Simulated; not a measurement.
Inside a calculation. Model: p-channel MOS with a buried SiGe layer: buried and surface channels.

A small program, `OMP_NUM_THREADS=1 python calculate.py 2042075 2042076 out.jsonl`; Intel Xeon 2.30GHz, shared host, one thread, about 0.02 s. Printed values are rounded.

Gate, insulator, undoped silicon cap (tc), undoped SiGe layer (tw), n-type body with full ionisation. One permittivity for all semiconductor layers. u is the upward band bending at the top of the SiGe layer, where the buried holes p2 sit as a sheet; the surface holes p1 sit at the insulator. Each sheet is one two-dimensional band: p = D Vt ln(1 + exp(eta)), D = m m0 q/(pi hbar^2). E0 = Eg - Vt ln(Nc/Nd) is the height of the Fermi level above the valence edge in the neutral body. Cox = eps0 eox/tox.

Parameters, values chosen for the exercise; band and dielectric values close to those of silicon:
```
symbol,value,unit,meaning
T,250,K,temperature
Eg,1.13,eV,band gap
eps_r,11.7,,relative permittivity
Nc,2.17e19,cm^-3,conduction-band density of states at T
eox,7.29,,relative permittivity of the gate insulator (close to silicon nitride)
tox,11,nm,insulator thickness
Nd,7.8e16,cm^-3,donor density of the body below the channel
Vfb,0.29,V,flat-band voltage
x,0.28,,germanium fraction of the buried layer
kv,0.75,eV,valence-band offset per unit of x
tc,4.3,nm,silicon cap thickness
tw,4.2,nm,thickness of the SiGe layer
m1,0.46,m0,density-of-states mass of holes at the surface
m2,0.27,m0,density-of-states mass of holes in the SiGe
u1,90,cm^2/(V s),hole mobility at the surface
u2,300,cm^2/(V s),hole mobility in the SiGe
Eq,0.04,eV,"quantisation energy, taken equal in both channels"
Vg,-1.38,V,gate voltage
```

Constants: q = 1.602176634e-19 C, kB = 1.380649e-23 J/K, hbar = 1.054571817e-34 J s, m0 = 9.1093837015e-31 kg, Vt = kB T/q, eps0 = 8.8541878128e-14 F/cm where lengths are in cm. Results are converted to the units shown.

Range of the model: Fixed quantisation energies and sheet charges are rough: real levels rise with the field, and thin caps let the two channels merge.

## Starting value

u = 0.86 V.

u at the start = 0.86 V

## Iteration 1: new u

Depletion below the SiGe: u - Vt = q Nd W^2/(2 eps0 eps_r) + q Nd W tw/(eps0 eps_r); N_dep = Nd W; eta2 = (u + kv x - Eq - E0)/Vt; us = u + q (N_dep + p2) tc/(eps0 eps_r); eta1 = (us - Eq - E0)/Vt; Vg = Vfb - us - q (N_dep + p1 + p2)/Cox. Newton step u(new) = u - (Vg(u) - Vg)/s, s = dVg/du by central differences over 1e-6 V.

W = 113.776 nm
N_dep = 8.87457e11 cm^-2
p2 = 3.16714e12 cm^-2
us = 1.12964 V
p1 = 1.56409e13 cm^-2
Vg(u) = -6.21731 V
s = -362.319
u after iteration 1 = 0.846649 V

## Iteration 2: new u

As before.

W = 112.835 nm
N_dep = 8.80110e11 cm^-2
p2 = 2.17052e12 cm^-2
us = 1.04953 V
p1 = 2.94507e12 cm^-2
Vg(u) = -2.39660 V
s = -169.833
u after iteration 2 = 0.840663 V

## Course of the iteration

Stop when the step is below 1e-10 V, or after 40 iterations.

Course of the iteration:
```
iteration	u before the step (V)	step (V)
1	0.86	-0.0134
2	0.846649	-5.99e-3
3	0.840663	-4.50e-3
4	0.836167	-2.17e-3
5	0.833997	-3.13e-4
6	0.833684	-4.97e-6
7	0.833679	-1.20e-9
8	0.833679	< 1e-14
```

Converged in 8 iterations.

## Hole sheets and mean mobility

converged u = 0.833679 V

Depletion below the SiGe: u - Vt = q Nd W^2/(2 eps0 eps_r) + q Nd W tw/(eps0 eps_r); N_dep = Nd W; eta2 = (u + kv x - Eq - E0)/Vt; us = u + q (N_dep + p2) tc/(eps0 eps_r); eta1 = (us - Eq - E0)/Vt; Vg = Vfb - us - q (N_dep + p1 + p2)/Cox. Share p2/(p1 + p2); mean mobility (u1 p1 + u2 p2)/(p1 + p2); field in the cap q (N_dep + p2)/(eps0 eps_r).

p2 = 1.41522e12 cm^-2
p1 = 2.17540e11 cm^-2
share in the SiGe = 86.6766 %
mean mobility = 272.021 cm^2/(V s)
field in the cap = 0.353882 MV/cm
drop across the cap = 0.152169 V

The drop across the cap is 0.725 of the offset kv x = 0.210 eV, so the surface is the shallower well for holes.
